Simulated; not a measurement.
Inside a calculation: Schottky barriers and band offsets from neutrality levels. Values are carried at full precision from step to step, so a last printed digit may differ when a step is redone from the rounded ones.

Pinning factor S = 1/(1 + 0.1 (eps - 1)^2); depth of the neutrality level below vacuum PhiN = chi + Eg - EN. Barrier for electrons phi_n = S (WM - PhiN) + (PhiN - chi), for holes phi_p = Eg - phi_n; effective work function PhiN + S (WM - PhiN).

Constants: e^2/(4 pi eps0) = 14.39964547 eV angstrom.

Values chosen for the exercise: Eg1 = 2.22 eV (gap of material 1, near GaP); chi1 = 3.83 eV (its electron affinity); eps1 = 8.99 (its optical dielectric constant); EN1 = 0.78 eV (its neutrality level above the valence top); WM = 4.19 eV (work function of a metal); Eg2 = 7.11 eV (gap of material 2, near Al2O3); chi2 = 1.59 eV (its electron affinity); eps2 = 3.02 (its optical dielectric constant); EN2 = 4.4 eV (its neutrality level above the valence top); dl = 2.7 angstrom (width of the interface dipole layer); ei = 1 (its dielectric constant).

## Barrier of a metal contact

Compare with the Schottky-Mott value WM - chi (S = 1) and full pinning (S = 0).

S = 0.1354
PhiN = 5.270 eV
phi_n = 1.294 eV
phi_p = 0.926 eV
phi_n for S = 1 and S = 0 (eV): 0.360  1.440

The barrier lies 14 % of the way from the pinned to the Schottky-Mott value.

## Band offsets of two materials

Offset of the conduction edges, dEc = Ec(2) - Ec(1) = (chi1 - PhiN1) - (chi2 - PhiN2) + S (PhiN1 - PhiN2), PhiN = chi + Eg - EN, S = 1/(1 + 0.1 (eps - 1)^2) of the material with the wider gap; dEv = Ev(1) - Ev(2) = Eg2 - Eg1 - dEc.

Compare with the affinity rule (S = 1) and aligned neutrality levels (S = 0).

PhiN1, PhiN2 (eV): 5.270  4.300

S = 0.7102
dEc = 1.959 eV
dEv = 2.931 eV
dEc for S = 1 and S = 0 (eV): 2.240  1.270

As a gate insulator on material 1, material 2 should offer 1 eV at each edge; it does at both (smaller barrier 1.96 eV, for electrons).

## The density of gap states that S implies

S and PhiN are those of material 1, from the metal contact. In the picture of a dipole layer, S = 1/(1 + 4 pi (e^2/4 pi eps0) D dl/ei) with D states per area and energy. The charge in the gap states is D (WM - PhiN) S electrons missing per area, and the dipole step is (1 - S)(WM - PhiN). 1 angstrom^-2 = 1e16 cm^-2.

D = 1.307e+14 1/(cm^2 eV)
electrons missing from the gap states (negative: in excess) = -1.91e+13 cm^-2
dipole step = -0.934 eV

A surface holds about 1e15 atoms per cm^2, so 1.9 % of an electron per atom makes this step.

## Checks

- Offset for S = 1 against the difference of the affinities (eV): both 2.240.

A small program; command `OMP_NUM_THREADS=1 python calculate.py 1880632 1880633 out.jsonl`; about 0.01 s on one thread of a shared Intel(R) Xeon(R) Processor @ 2.30GHz.
